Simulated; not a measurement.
Electron mobility of a polar semiconductor by Rode's iterative solution of the Boltzmann equation. Changing the electron density n. Computed by a small Python program. Command: `OMP_NUM_THREADS=1 python calculate.py 3000204 3000205 out.jsonl rode sweep`. One thread of a shared host (Intel(R) Xeon(R) Processor @ 2.30GHz), about 0.03 s of CPU time with the checks.

The distribution is f(E) + e F l(E) (-df/dE) cos(theta) for a weak field F, theta counted from the force; l(E) is a mean free path. Elastic processes enter by their momentum rate, polar optical phonons by out- and in-scattering terms. One valley only: where upper valleys lie close, measured mobilities are lower. The density n is prescribed, even where a narrow-gap material would have more intrinsic carriers.

Inputs (values chosen for the exercise, modelled on 4H-SiC):
```
quantity,value,unit
effective mass m,0.359,m_0
non-parabolicity alpha,0.31,1/eV
static permittivity eps_s,9.7,-
high-frequency permittivity eps_inf,6.5,-
density rho,3210,kg/m^3
sound velocity v_l,13600,m/s
acoustic deformation potential D_A,11,eV
optical phonon energy hbar w,119,meV
piezoelectric coupling K,0.015,-
compensation ratio C,0.13,-
temperature T,300,K
grid points per phonon energy s,6,-
iteration cap,200,-
```

Band: Kane. Elastic processes: acoustic, piezoelectric, impurity.

Constants: k_B = 8.617333262e-05 eV/K; m_0 = 9.1093837015e-31 kg; e = 1.602176634e-19 C; hbar = 1.054571817e-34 J s; eps_0 = 8.8541878128e-12 F/m; k_B = 1.380649e-23 J/K; hbar = 6.582119569e-16 eV s.

Method:
- Kane band: hbar^2 k^2/(2 m) = E (1 + alpha E), speed v = hbar k/(m (1 + 2 alpha E)), states per spin, volume and energy g(E) = m k (1 + 2 alpha E)/(2 pi^2 hbar^2); overlap factors are set to 1. Masses are multiplied by m_0 and all formulas are in SI units.
- The reduced Fermi level eta = E_F/(k_B T) solves n = 2 Z int g f dE with f = 1/(1 + exp(x - eta)) (Z = 1 unless valleys are given); screening length L_s = sqrt(eps_s eps_0 k_B T/(e^2 dn/deta)), dn/deta = 2 Z int g f (1 - f) dE.
- Integrals over x = E/(k_B T) use 160 Gauss-Legendre points in u = sqrt(x) from 0 to sqrt(max(eta, 0) + 32).
- N_I = n (1 + C)/(1 - C).
- Phonon occupation N_q = 1/(exp(hbar w/(k_B T)) - 1).
- Acoustic deformation potential (elastic, equipartition, absorption and emission together): 1/tau = 2 pi k_B T D_A^2 g(E)/(hbar rho v_l^2).
- Piezoelectric (elastic, unscreened, momentum relaxation): 1/tau = e^2 K^2 k_B T m (1 + 2 alpha E)/(2 pi eps_s eps_0 hbar^3 k), with alpha = 0 for a parabolic band.
- Singly charged impurities, momentum relaxation: 1/tau = N_I e^4 m (1 + 2 alpha E) Phi/(8 pi (eps_s eps_0)^2 hbar^3 k^3), with alpha = 0 for a parabolic band.
- Brooks-Herring: Phi = ln(1 + b) - b/(1 + b), b = 4 k^2 L_s^2.
- Polar optical, unscreened: W = e^2 w (1/eps_inf - 1/eps_s) m (1 + 2 alpha E') ln|(k + k')/(k - k')| / (4 pi eps_0 hbar^2 k), times N_q for absorption (E' = E + hbar w) and N_q + 1 for emission (E' = E - hbar w > 0), with alpha = 0 for a parabolic band; mean cosine of the angle <cos> = (k^2 + k'^2)/(2 k k') - 1/ln|(k + k')/(k - k')|.
- Energy grid E_j = (j + 1/2) hbar w/s, j = 0, 1, ..., up to (max(eta, 0) + 18) k_B T, so that E_j +/- hbar w are grid points; l = 0 beyond the grid; integrals are sums times the spacing.
- With f' = f(E'): out-scattering S_o = sum over absorption and emission of W (1 - f')/(1 - f); nu = sum of elastic rates; the in-scattering weights are c+ = W_abs <cos> (1 - f')/(1 - f) for E' = E + hbar w and c- likewise for emission.
- Iteration: l_new(E) = [v(E) + c+ l(E + hbar w) + c- l(E - hbar w)]/(nu + S_o), from l = 0.
- mu = e sum g v l f (1 - f) / (3 k_B T sum g f) over the grid; stop when mu changes by less than 1e-8 of itself.
- Self-energy RTA: l = v/(nu + S_o), the first iteration. Momentum RTA: l = v/(nu + S_o - c+ v(E + hbar w)/v - c- v(E - hbar w)/v), listed only where the denominator is positive on the whole grid. The polar-only value solves the same system with nu = 0; the elastic value takes l = v/nu.

One run for each value:
```
electron density n (1/cm^3),mobility mu (cm^2/(V s)),elastic mobility (cm^2/(V s)),polar-phonon mobility (cm^2/(V s)),reduced Fermi level eta,error of the self-energy RTA (%)
1.00e+14,1769.2,3419.1,4120.4,-10.926,-7.7835
4.20e+14,1746.3,3294.9,4120.4,-9.491,-7.7585
1.80e+15,1676.2,3003.3,4120.2,-8.036,-7.6785
7.50e+15,1514.5,2528.6,4119.4,-6.608,-7.4581
3.20e+16,1221.3,1869.2,4115.8,-5.156,-6.8950
1.30e+17,842.0,1184.1,4101.6,-3.748,-5.8844
5.60e+17,478.2,631.4,4041.8,-2.261,-4.5627
2.40e+18,256.3,323.9,3819.0,-0.691,-3.5900
1.00e+19,152.7,184.5,3153.0,1.193,-3.5751
```

Describe and explain the trends.

Over the rows, mobility mu (cm^2/(V s)) falls from 1770 to 153 (exponent d ln y / d ln x -0.0091 between the first rows and -0.36 between the last); elastic mobility (cm^2/(V s)) falls from 3420 to 184 (exponent d ln y / d ln x -0.026 between the first rows and -0.39 between the last); polar-phonon mobility (cm^2/(V s)) falls from 4120 to 3150. At the low end the exponent of polar-phonon mobility is 0.00, close to 0: unscreened polar scattering of a classical gas does not depend on n.

Caution (rows 1.00e19): the gas is degenerate, and screening of the polar coupling, left out here, would raise the mobility.
